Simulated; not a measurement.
Inside a calculation: six-band k.p model of the valence band of a wurtzite crystal. Values are carried at full precision from step to step, so a last printed digit may differ when a step is redone from the rounded ones.

At k = 0: E1 = D1c + D2c + Te + Le (pure HH); E2, E3 = Le + u +/- sqrt(u^2 + 2 D3c^2), u = (D1c - D2c + Te)/2, D1c = Dcr, D2c = D3c = Dso/3. The weight of LH in state 2 is fL = (E2 - Le)^2/((E2 - Le)^2 + 2 D3c^2). Relative strengths of transitions to the conduction band: for E perpendicular to c (TE) 1/2, fL/2, (1 - fL)/2; for E along c (TM) 0, 1 - fL, fL, with one momentum element for both directions.

Constants: hc = 1239.841984 eV nm; hbar^2/2m0 = 3.80998211 eV angstrom^2.

Parameters, chosen for this exercise (near those of AlN; not measured data):

| symbol | value | unit | meaning |
|---|---|---|---|
| Dcr | -0.169 | eV | crystal-field splitting |
| Dso | 0.0195 | eV | spin-orbit splitting |
| e_par | 0.0169 |  | exx = eyy of a c-plane layer |
| D1 | -16.49 | eV |  |
| D2 | 8.18 | eV |  |
| D3 | 8.73 | eV |  |
| D4 | -3.87 | eV |  |
| C13 | 106 | GPa |  |
| C33 | 383 | GPa |  |
| Eg | 6.297 | eV | direct gap at Gamma from the top of the unstrained valence band |
| a1 | -3.5 | eV | gap potential along c |
| a2 | -11.44 | eV | gap potential in the plane |
| A1 | -4.05 |  |  |
| A2 | -0.24 |  |  |
| A3 | 3.71 |  |  |
| A4 | -1.26 |  |  |
| A5 | -1.21 |  |  |
| A6 | -0.87 |  |  |
| kt | 0.063 | 1/angstrom | in-plane wave vector |
| kz | 0.083 | 1/angstrom | wave vector along c |
| kmax | 0.08 | 1/angstrom | end of the path |

## Edges without strain

Set Le = Te = 0.

E1, E2, E3 without strain (eV): -0.1625  0.0005  -0.1760

fL = 0.0027

edges from the top (eV): -0.1630  0.0000  -0.1765

The top is state 2, 100 % CH, which favours TM light.

## Strain terms

Strain of a c-plane layer: exx = eyy = e_par, ezz = -2 (C13/C33) e_par; Le = D1 ezz + D2 (exx + eyy), Te = D3 ezz + D4 (exx + eyy).

Form ezz, Le and Te.

ezz = -0.009355
Le (strain shift of all three valence states) = 0.43074 eV
Te (further shift of HH and LH) = -0.21247 eV

## Edges and polarisation under strain

Use Le and Te.

E1, E2, E3 under strain (eV): 0.0558  0.4310  0.0426

fL = 0.0006

Relative strengths:

| state | TE | TM |
|---|---|---|
| 1 | 0.500 | 0.000 |
| 2 | 0.000 | 0.999 |
| 3 | 0.500 | 0.001 |

The top is state 2, 100 % CH, which favours TM light; the next state lies 375.2 meV lower.

## Transition energies

Conduction edge: Ec = (top of the unstrained valence band) + Eg + (a1 + D1) ezz + (a2 + D2)(exx + eyy).

Ec minus each strained valence edge (state 1 is HH, states 2 and 3 are mixtures of LH and CH); wavelength hc/E of the lowest.

Ec = 6.3743 eV

transitions to states 1, 2, 3 (eV): 6.3185  5.9433  6.3317

wavelength = 208.6 nm

Strain moves the lowest transition by -354 meV.

## The block at one k

Block form of the six-band Hamiltonian (electron energies, z along c, kt the in-plane wave vector, c0 = hbar^2/2m0): H = [[F, K, -iW], [K, G, D - iW], [iW, D + iW, L]] in the basis HH, LH, CH; the other block is its conjugate and has the same levels. F = D1c + D2c + L + T, G = D1c - D2c + L + T, D = sqrt(2) D3c, with D1c = Dcr, D2c = D3c = Dso/3; L = c0 (A1 kz^2 + A2 kt^2) + Le, T = c0 (A3 kz^2 + A4 kt^2) + Te, K = c0 A5 kt^2, W = c0 A6 kt kz. The zero of energy is the CH state without spin-orbit coupling and strain; the term linear in k is left out.

Fill in the matrix.

H(k) (eV), lower triangle (Hermitian):
```
          HH              LH      CH
HH    0.0242
LH   -0.0183          0.0112
CH  -0.0173i  0.0092-0.0173i  0.3208
```

## Levels and weights

H is one of the two 3 x 3 blocks into which the six-band matrix falls, in the basis HH, LH, CH of the unmixed zone-centre states. Diagonalise it.

levels from the top (eV): 0.3229  0.0369  -0.0037

weights:
```
      top  second  third
HH  0.003   0.662  0.335
LH  0.004   0.337  0.659
CH  0.993   0.001  0.006
```

## Bands in the plane and along c

Six points from 0 to kmax each way.

Levels (eV):

| \|k\| (1/angstrom) | top, in plane | second | third | top, along c | second, along c | third, along c |
|---|---|---|---|---|---|---|
| 0.000 | 0.4310 | 0.0558 | 0.0426 | 0.4310 | 0.0558 | 0.0426 |
| 0.016 | 0.4307 | 0.0544 | 0.0410 | 0.4270 | 0.0554 | 0.0422 |
| 0.032 | 0.4300 | 0.0514 | 0.0352 | 0.4152 | 0.0544 | 0.0412 |
| 0.048 | 0.4288 | 0.0485 | 0.0235 | 0.3954 | 0.0528 | 0.0395 |
| 0.064 | 0.4272 | 0.0458 | 0.0058 | 0.3678 | 0.0505 | 0.0372 |
| 0.080 | 0.4251 | 0.0428 | -0.0176 | 0.3323 | 0.0475 | 0.0342 |

Along c the HH state has the mass -1/(A1 + A3) = 2.94 and the CH state -1/A1 = 0.247; in the plane, far from the edge, the masses tend to -1/(A2 + A4 - A5) = 3.45, -1/(A2 + A4 + A5) = 0.369 and -1/A2 = 4.17.

## Checks

- Closed-form edges against the diagonalisation at k = 0: they agree to 1e-10 or better.

Computed by a small Python program: `OMP_NUM_THREADS=1 python calculate.py 1051248 1051249 out.jsonl` (the numbers bound the seed that draws the inputs); one thread of a shared host (Intel(R) Xeon(R) Processor @ 2.30GHz), about 0.01 s for the whole set of steps.
